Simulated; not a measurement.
Inside a calculation. Model: p-channel MOS with a buried SiGe layer: buried and surface channels.

A small program, about 0.02 s, one thread, Intel Xeon 2.30GHz (shared host): `OMP_NUM_THREADS=1 python calculate.py 2042061 2042062 out.jsonl` Printed values are rounded.

Gate, insulator, undoped silicon cap (tc), undoped SiGe layer (tw), n-type body with full ionisation. One permittivity for all semiconductor layers. u is the upward band bending at the top of the SiGe layer, where the buried holes p2 sit as a sheet; the surface holes p1 sit at the insulator. Each sheet is one two-dimensional band: p = D Vt ln(1 + exp(eta)), D = m m0 q/(pi hbar^2). E0 = Eg - Vt ln(Nc/Nd) is the height of the Fermi level above the valence edge in the neutral body. Cox = eps0 eox/tox.

Inputs (values chosen for the exercise); band and dielectric values close to those of silicon:
- T = 350 K (temperature)
- Eg = 1.1 eV (band gap)
- eps_r = 11.8 (relative permittivity)
- Nc = 3.58e19 cm^-3 (conduction-band density of states at T)
- eox = 21.6 (relative permittivity of the gate insulator (close to hafnium oxide))
- tox = 6 nm (insulator thickness)
- Nd = 3.8e16 cm^-3 (donor density of the body below the channel)
- Vfb = 0.57 V (flat-band voltage)
- x = 0.59 (germanium fraction of the buried layer)
- kv = 0.71 eV (valence-band offset per unit of x)
- tc = 4.4 nm (silicon cap thickness)
- tw = 11.7 nm (thickness of the SiGe layer)
- m1 = 0.5 m0 (density-of-states mass of holes at the surface)
- m2 = 0.27 m0 (density-of-states mass of holes in the SiGe)
- u1 = 50 cm^2/(V s) (hole mobility at the surface)
- u2 = 240 cm^2/(V s) (hole mobility in the SiGe)
- Eq = 0.06 eV (quantisation energy, taken equal in both channels)
- Vg = -0.62 V (gate voltage)

Constants: q = 1.602176634e-19 C, kB = 1.380649e-23 J/K, hbar = 1.054571817e-34 J s, m0 = 9.1093837015e-31 kg, Vt = kB T/q, eps0 = 8.8541878128e-14 F/cm where lengths are in cm. Results are converted to the units shown.

Range of the model: Fixed quantisation energies and sheet charges are rough: real levels rise with the field, and thin caps let the two channels merge.

## Starting value

u = 0.54 V.

u at the start = 0.54 V

## Iteration 1: new u

Depletion below the SiGe: u - Vt = q Nd W^2/(2 eps0 eps_r) + q Nd W tw/(eps0 eps_r); N_dep = Nd W; eta2 = (u + kv x - Eq - E0)/Vt; us = u + q (N_dep + p2) tc/(eps0 eps_r); eta1 = (us - Eq - E0)/Vt; Vg = Vfb - us - q (N_dep + p1 + p2)/Cox. Newton step u(new) = u - (Vg(u) - Vg)/s, s = dVg/du by central differences over 1e-6 V.

W = 121.098 nm
N_dep = 4.60173e11 cm^-2
p2 = 2.67874e12 cm^-2
us = 0.751793 V
p1 = 7.85623e9 cm^-2
Vg(u) = -0.339963 V
s = -8.36285
u after iteration 1 = 0.573486 V

## Iteration 2: new u

As before.

W = 125.357 nm
N_dep = 4.76357e11 cm^-2
p2 = 5.21739e12 cm^-2
us = 0.957662 V
p1 = 4.82105e12 cm^-2
Vg(u) = -0.916181 V
s = -50.7763
u after iteration 2 = 0.567653 V

## Course of the iteration

Stop when the step is below 1e-10 V, or after 40 iterations.

Course of the iteration:
```
iteration,u before the step (V),step (V)
1,0.54,0.0335
2,0.573486,-5.83e-3
3,0.567653,-2.63e-3
4,0.565022,-4.46e-4
5,0.564577,-9.94e-6
6,0.564567,-4.71e-9
7,0.564567,< 1e-14
```

Converged in 7 iterations.

## Hole sheets and mean mobility

converged u = 0.564567 V

Depletion below the SiGe: u - Vt = q Nd W^2/(2 eps0 eps_r) + q Nd W tw/(eps0 eps_r); N_dep = Nd W; eta2 = (u + kv x - Eq - E0)/Vt; us = u + q (N_dep + p2) tc/(eps0 eps_r); eta1 = (us - Eq - E0)/Vt; Vg = Vfb - us - q (N_dep + p1 + p2)/Cox. Share p2/(p1 + p2); mean mobility (u1 p1 + u2 p2)/(p1 + p2); field in the cap q (N_dep + p2)/(eps0 eps_r).

p2 = 4.45500e12 cm^-2
p1 = 9.01820e11 cm^-2
share in the SiGe = 83.1650 %
mean mobility = 208.013 cm^2/(V s)
field in the cap = 0.755563 MV/cm
drop across the cap = 0.332448 V

The drop across the cap is 0.794 of the offset kv x = 0.419 eV, so the surface is the shallower well for holes.
